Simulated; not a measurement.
Repeaters on a long line.

k repeaters of size h (resistance R0/h, input and output capacitance h C0 each) cut the line into k parts: t = k [0.69 (R0/h)(c Lr/k + 2 h C0) + 0.38 r c (Lr/k)^2 + 0.69 r (Lr/k) h C0]. The best size is h = sqrt(R0 c/(r C0)) for any k. Switched capacitance c Lr + 2 k h C0.

Values chosen for this exercise:
- R0 = 10000 ohm (resistance of a unit repeater)
- C0 = 0.053 fF (input capacitance of a unit repeater)
- Lr = 1400 um (length of the long line)

r = 33.6022 ohm/um
c = 0.102164 fF/um

The same in every row: best h = 23.95.

Repeaters on a long line:
```
k    t at best h (ps)  t at h/2 (ps)  capacitance at best h (fF)  capacitance at h/2 (fF)
1                2640           2661                       145.6                    144.3
9               373.1          393.7                       165.9                    154.5
18              237.6          258.2                       188.7                    165.9
30              189.6          210.2                       219.2                    181.1
44              172.7          193.3                       254.7                    198.9
59              168.9          189.5                       292.8                    217.9
83              173.9          194.5                       353.8                    248.4
118             190.4          211.0                       442.6                    292.8
177             226.3          246.9                       592.4                    367.7
```

What does the comparison show?

The delay goes from 2640 through a minimum of 169 (at k = 59 among the rows listed) to 226 ps; the continuous optimum is k = Lr sqrt(0.38 r c/(1.38 R0 C0)) = 59.1. At the best row, halving their size costs 12.2 % in delay and saves 25.6 % of the switched capacitance.

Numbers from a small program (`OMP_NUM_THREADS=1 python calculate.py 2100155 2100156 out.jsonl`; about 0.01 s on one thread of a shared Intel Xeon 2.30GHz).
